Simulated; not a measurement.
# Interface traps by the conductance method, one level: effects of single changes

MOS capacitor on an n-type substrate; psi is the band bending, negative in depletion; only majority carriers are counted. The traps exchange electrons with the conduction band; their admittance lies in parallel with Cd, and that pair in series with Cox and Rs. w = 2 pi f.

Parameters, values chosen for the exercise; band and dielectric values close to those of silicon: temperature T = 300 K; relative permittivity eps_r = 11.5; donor density Nd = 1.2e17 cm^-3; equivalent oxide thickness EOT = 2.6 nm; band bending psi ps = -0.265 V; capture cross-section for electrons sn = 8.8e-15 cm^2; thermal velocity vth = 2.2e7 cm/s; density of the level Nt = 2.4e10 cm^-2; series resistance times area Rs = 0 ohm cm^2; occupation of the level at this bias ft = 0.48.

Constants: q = 1.602176634e-19 C, kB = 1.380649e-23 J/K, Vt = kB T/q, eps0 = 8.8541878128e-14 F/cm where lengths are in cm. Results are converted to the units shown.

Each table varies one quantity; the others keep the values above.

## Admittance against frequency

Cox = 3.9 eps0/EOT, LD = sqrt(eps0 eps_r Vt/(q Nd)), u = psi/Vt, Cd = (eps0 eps_r/(sqrt(2) LD)) |exp(u) - 1|/sqrt(exp(u) - u - 1); ns = Nd exp(u); tau = ft/(sn vth ns), Cit = q Nt ft (1 - ft)/Vt. With x = w tau: Gp/w = Cit x/(1 + x^2), Cp = Cd + Cit/(1 + x^2). Z = Rs + 1/(i w Cox) + 1/(Gp + i w Cp); the bridge reads 1/Z = Gm + i w Cm. Ignoring Rs: Gp/w = w Cox^2 Gm/[Gm^2 + w^2 (Cox - Cm)^2].

Admittance against frequency:
```
f (Hz)         x  Gp/w (nF/cm^2)  Cp (nF/cm^2)  Cm (nF/cm^2)  Gm/w (nF/cm^2)  extracted Gp/w (nF/cm^2)
7000    0.025718         0.95416        239.40        202.84         0.68496                   0.95416
15000   0.055110          2.0398        239.32        202.78          1.4645                    2.0398
30000    0.11022          4.0429        238.98        202.55          2.9038                    4.0429
62000    0.22779          8.0396        237.60        201.57          5.7846                    8.0396
1.3e5    0.47762          14.438        232.53        197.98          10.455                    14.438
2.7e5    0.99198          18.562        221.02        189.65          13.641                    18.562
5.5e5     2.0207          14.758        209.61        181.14          11.008                    14.758
1.1e6     4.0414          8.6563        204.45        177.21          6.5006                    8.6563
2.4e6     8.8176          4.1569        202.78        175.93          3.1286                    4.1569
4.9e6     18.003          2.0559        202.42        175.65          1.5481                    2.0559
1e7       36.740          1.0097        202.33        175.58         0.76041                    1.0097
2.1e7     77.154         0.48111        202.31        175.57         0.36232                   0.48111
```

What does the table show?

Gp/w goes from 0.954 through a maximum of 18.6 (at f = 2.7e5 Hz among the rows listed) to 0.481 nF/cm^2; the exact peak is 18.6 nF/cm^2 at 2.72e5 Hz. Cp falls from 239 towards Cd = 202 nF/cm^2 as the traps cease to follow. Among the rows the measured Gm/w is largest at 2.7e5 Hz.

## Sensitivity to the trap density

Same model as above.

At the peak frequency, f = 2.7218e5 Hz.

Sensitivity to the trap density:
```
Nt (cm^-2)   Cit/Cox  Gp/w (nF/cm^2)  Cm (nF/cm^2)  Gm/w (nF/cm^2)
1e9         0.001165          0.7734         176.1          0.5819
2.2e9       0.002562           1.702         176.8           1.279
4.9e9       0.005707           3.790         178.4           2.840
1.1e10       0.01281           8.508         182.0           6.336
2.4e10       0.02795           18.56         189.5           13.64
5.2e10       0.06057           40.22         205.8           28.74
1.2e11        0.1398           92.81         245.0           61.93
2.5e11        0.2912           193.4         317.6           113.4
5.6e11        0.6522           433.1         471.5           189.0
```

Read the table: what changes, and by how much?

Gp/w is proportional to Nt, while the reading Gm/w rises from 0.582 to 189 nF/cm^2, as Nt^(1.00) between the first two rows and Nt^(0.63) between the last two.

A small program, `OMP_NUM_THREADS=1 python calculate.py 2030158 2030159 out.jsonl`; Intel Xeon 2.30GHz, shared host, one thread, about 0.01 s.
